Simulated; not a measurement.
# Self-consistent Fermi level with native defects, at growth and after a quench, step by step

A worked calculation. Computed by a small Python program that keeps every step. Command: `OMP_NUM_THREADS=1 python calculate.py 3000476 3000477 out.jsonl scfermi walk`. One thread of a shared host (Intel(R) Xeon(R) Processor @ 2.30GHz), about 0.05 s of CPU time with the checks. Intermediate numbers are printed to about 7 digits and carried at full precision; extremes and crossings named in words are read from the listed rows.

Energies are counted from the top of the valence band (VBM); when the gap shrinks with temperature the conduction band moves and the levels stay. D and A draw on one reservoir with opposite signs, as the two vacancies of a compound do.

Inputs (values chosen for the exercise, with bands modelled on 4H-SiC): gap E_g at 300 K = 3.21 eV; slope -dE_g/dT above 300 K = 0.00028 eV/K; electron mass m_e = 0.376 m_0; valleys M_c = 3; hole mass m_h = 1.96 m_0; E_f of the neutral native donor D = 1.955 eV; E_f of the neutral native acceptor A = 2.491 eV; shift s of the chemical potential = 0.28 eV; site density N_s = 3.9e+22 cm^-3; dopant density N_X = 0 cm^-3; growth temperature T_g = 1370 K; temperature of use T = 400 K.

Added shallow dopant: none.

levels of D above the VBM, most positive state first (eV): [1.17, 1.59, 1.97]

levels of A above the VBM, (0/-1) first (eV): [0.342, 1.18, 1.83]

Constants: m_0 = 9.1093837015e-31 kg; k_B = 1.380649e-23 J/K; h = 6.62607015e-34 J s; k_B = 8.617333262e-05 eV/K.

## Formation energies at E_F = 0

E_f(D, 0) = input + s and E_f(A, 0) = input - s; E_f(q, E_F = 0) follows from the levels, eps(q/q-1) = E_f(q - 1) - E_f(q) at E_F = 0.

E_f(q, E_F = 0) (eV): D(+3) -2.495, D(+2) -1.325, D(+1) 0.265, D(0) 2.235, A(0) 2.211, A(-1) 2.553, A(-2) 3.733, A(-3) 5.563

## Bands at growth

E_g(T) = E_g - slope x max(0, T - 300 K). N_c = 2 M_c (2 pi m_e k_B T/h^2)^(3/2) and N_v = 2 (2 pi m_h k_B T/h^2)^(3/2), masses in units of m_0. At growth T = T_g.

E_g(T_g) = 2.9104 eV

N_c(T_g) = 1.693846e+20 cm^-3

N_v(T_g) = 6.719780e+20 cm^-3

k_B T_g = 0.1180575 eV

## Charges across the gap at T_g

n = N_c F_1/2((E_F - E_g)/k_B T), p = N_v F_1/2(-E_F/k_B T). F_1/2(eta) = (2/sqrt(pi)) int_0^infinity sqrt(x)/(1 + exp(x - eta)) dx, by the trapezoid rule in t = sqrt(x) with step 0.02 up to t = 12 (for eta < -12 by exp(eta) - exp(2 eta)/2^(3/2)). In equilibrium c_q = N_s exp(-(E_f(q, 0) + q E_F)/k_B T). Net charge = p - n + sum q c_q; the log ratio is ln(positive charge/negative charge). Entries near or above N_s lie outside the dilute limit and only show that E_F cannot go there.

Densities (cm^-3):
```
E_F (eV)             n             p   charge on D   charge on A  log ratio
0.146     1.146986e+10  1.777474e+20  4.317775e+30  5.453080e+13   38.91030
0.582     4.607425e+11  4.844647e+18  6.691053e+25  2.217450e+15   24.13006
1.019     1.866539e+13  1.198844e+17  1.188386e+21  1.341510e+17    9.08910
1.455     7.497849e+14  2.984621e+15  1.489967e+17  8.135285e+19   -6.28280
1.892     3.037307e+16  7.367345e+13  5.234955e+14  4.249919e+23  -20.38314
2.328     1.217064e+18  1.834049e+12  1.132256e+13  1.994429e+28  -34.95480
2.765     4.501338e+19  4.527224e+10  2.784423e+11  1.313464e+33  -49.75485
```

## Equilibrium at growth

E_F is the root of the log ratio, by 50 bisections between -0.5 eV and E_g + 0.5 eV.

E_F at growth = 1.273196 eV

n at growth = 1.607458e+14 cm^-3

p at growth = 1.392145e+16 cm^-3

Defects at growth:
```
state  E_f (eV)     c (cm^-3)
D(+3)  1.324587  5.228107e+17
D(+2)  1.221392  1.253048e+18
D(+1)  1.538196  8.561494e+16
D(0)   2.235000  2.340112e+14
A(0)   2.211000  2.867641e+14
A(-1)  1.279804  7.639888e+17
A(-2)  1.186608  1.682378e+18
A(-3)  1.743413  1.505305e+16
```

total D = 1.861708e+18 cm^-3

total A = 2.461707e+18 cm^-3

The largest part of the positive charge comes from charged D (100 %) and that of the negative charge from charged A (100 %).

## After the quench to T

After a quench the totals of D and A stay as grown, and each is shared among its charge states with weights exp(-(E_f(q, 0) + q E_F)/k_B T).

E_F after the quench = 1.208826 eV

n after the quench = 3.681129e-06 cm^-3

p after the quench = 62349.19 cm^-3

Frozen defects:
```
state     c (cm^-3)  share of its total
D(+3)  4.557948e+17        2.448262e-01
D(+2)  1.405891e+18        7.551619e-01
D(+1)  2.214964e+13        1.189749e-05
D(0)   5.688432e+03        3.055491e-15
A(0)   8.916230e+06        3.621971e-12
A(-1)  7.442251e+17        3.023208e-01
A(-2)  1.717482e+18        6.976792e-01
A(-3)  2.561181e+10        1.040409e-08
```

The material is semi-insulating, weakly p-type with 62300 carriers per cm^3. E_F lies within 0.84 k_B T of the level of A at 1.18 eV.

## Slow cooling against a quench

Each E_F by bisection; full equilibrium lets the defects form and vanish at every T.

Two histories (densities in cm^-3):
```
T (K)  E_F, equilibrium (eV)             n             p   all defects  E_F, frozen (eV)     n, frozen     p, frozen
1180                1.271281  8.011716e+12  1.997360e+15  8.008694e+17          1.264477  7.493115e+12  2.135597e+15
980                 1.269314  1.022248e+11  1.206428e+14  6.769232e+16          1.253275  8.454197e+10  1.458765e+14
790                 1.267573  2.258643e+08  2.411447e+12  2.062846e+15          1.240075  1.508089e+08  3.611591e+12
590                 1.265997  5.861553e+03  2.913471e+09  4.745847e+12          1.224360  2.584343e+03  6.608049e+09
400                 1.264929  1.874362e-05  1.224499e+04  5.672587e+07          1.208826  3.681129e-06  6.234919e+04
```

At 400 K equilibrium would leave 5.67e7 defects per cm^3 against 4.32e18 frozen in, and E_F differs by -0.056 eV. Both histories end semi-insulating. Real samples lie between, set by the temperature at which diffusion stops.

Checks made by the program: neutrality at growth (relative difference below 1e-10).
